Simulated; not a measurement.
A single thermoelectric leg as a cooler, constant properties: one step of the calculation.

One leg between Th and Tc = Th - dT, with R = (l/sg + 2 rc)/A and K = ka A/l. Half of the Joule heat, contacts included, reaches each end.

Problem. Resistance, conductance and the largest temperature difference. Z = S^2/(R K); the lowest cold side is Tc,min = (sqrt(1 + 2 Z Th) - 1)/Z, so dT,max = Z Tc,min^2/2.

Parameters, values chosen for the exercise:
- S = 141 uV/K (size of the Seebeck coefficient)
- sg = 1100 S/cm (electrical conductivity)
- ka = 2.21 W/(m K) (thermal conductivity)
- l = 2 mm (leg length)
- A = 3.9 mm^2 (leg area)
- Th = 300 K (hot-side temperature)
- rc = 2.6e-7 ohm cm^2 (resistivity of each of the two contacts)

Give: R; K; Z; Z Th; dT,max.

Solution.

R = 4.6753 mohm
K = 4.3095 mW/K
Z = 0.98673 x 1e-3 1/K
Z Th = 0.29602
dT,max = 34.720 K

A small program, `OMP_NUM_THREADS=1 python calculate.py 2800112 2800113 out.jsonl`; Intel Xeon 2.30GHz, shared host, one thread, about 0.01 s.
